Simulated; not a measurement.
Changing the binding energy of the fault level E_b: polytypes and stacking faults of a tetrahedral semiconductor in an axial Ising model with couplings up to third neighbours. Computed by a small Python program. Command: `OMP_NUM_THREADS=1 python calculate.py 3025277 3025278 out.jsonl polytype sweep`. One thread of a shared host (Intel(R) Xeon(R) Processor @ 2.30GHz), about 0.01 s of CPU time with the checks.

Each double layer has s = +1 or -1 for the sense of its stacking step; E per pair of atoms = E0 - sum_n J_n <s_i s_(i+n)>, n = 1, 2, 3. Hexagonality h = (1 - <s_i s_(i+1)>)/2.

Inputs (values chosen for the exercise, of the order of those of SiC for J, a, G and the gaps): J1 = 1.11 meV/pair; J2 = -2.31 meV/pair; J3 = -0.25 meV/pair; basal lattice constant a = 3.08 angstrom; in-plane mass m = 0.42 m0; effective density of states N_c at 300 K = 2.1e+19 1/cm^3; electron density n = 1.3e+15 1/cm^3; temperature T = 650 K.

Host polytype: 6H.

fault coefficients k_n, rows single Shockley (42), Frank-type (32), Frank-type (43), columns J1, J2, J3:
```
[[0.000000, 0.000000, -4.000000],
 [0.666667, 1.333333, -2.000000],
 [-0.666667, -1.333333, -2.000000]]
```

Constants: 1 eV/angstrom^2 = 16.02176634 J/m^2; m_0 = 9.1093837015e-31 kg; hbar = 1.054571817e-34 J s; k_B = 1.380649e-23 J/K; k_B = 8.617333262e-05 eV/K.

Method:
- Faults in 6H: the sequences single Shockley (42) (++++--), Frank-type (32) (+++--), Frank-type (43) (++++---) are put between perfect repeats; k_n = (layers x C_n of the host) - sum_i s_i s_(i+n). gamma = sum k_n J_n/A, A = (sqrt 3/2) a^2; 1 meV/angstrom^2 = 16.02177 mJ/m^2.
- The fault binds electrons in a two-dimensional band E_b below the conduction edge, g2 = m m0/(pi hbar^2) for one valley. With the Fermi level held by the bulk, eta = ln[n/N_c(T)], N_c(T) = N_c (T/300)^1.5, the grand potential falls by g2 (k_B T)^2 F1(x), x = eta + E_b/(k_B T), F1(x) = integral from 0 to infinity of ln(1 + exp(x - t)) dt; sheet density g2 k_B T ln(1 + e^x). Band bending by the trapped charge is left out, so the gain is an upper bound.
- Net fault energy = gamma of the single Shockley (42) fault less the electronic gain.

One run for each value; columns: (1) binding energy of the fault level E_b (eV); (2) electronic gain (mJ/m^2); (3) sheet density (1/cm^2); (4) net fault energy (mJ/m^2):
```
(1)          (2)         (3)     (4)
0.05  4.1796e-05  4.6573e+08  1.9502
0.13  1.7434e-04  1.9426e+09  1.9500
0.29  3.0312e-03  3.3747e+10  1.9472
0.36  1.0554e-02  1.1726e+11  1.9396
0.44  4.3617e-02  4.8013e+11  1.9066
0.52  1.7538e-01  1.8640e+12  1.7748
0.60  6.4518e-01  6.1578e+12  1.3050
```

Give the missing row, binding energy of the fault level E_b (eV) = 0.21.

Computed row; columns: (1) binding energy of the fault level E_b (eV); (2) electronic gain (mJ/m^2); (3) sheet density (1/cm^2); (4) net fault energy (mJ/m^2):
```
(1)          (2)         (3)     (4)
0.21  7.2713e-04  8.1008e+09  1.9495
```

Interpolating between the two neighbouring rows (the first column on a logarithmic scale, the others too where they are positive) misses most in electronic gain (mJ/m^2), by 32 %. Over the rows, electronic gain (mJ/m^2) rises from 4.18e-5 to 0.645 (exponent d ln y / d ln x 1.5 between the first rows and 9.1 between the last); sheet density (1/cm^2) rises from 4.66e8 to 6.16e12 (exponent d ln y / d ln x 1.5 between the first rows and 8.4 between the last); net fault energy (mJ/m^2) falls from 1.95 to 1.31. The gain grows as exp(E_b/(k_B T)) while the well is empty and as (E_b + eta k_B T)^2 once it is degenerate; thicker faults bind more deeply.
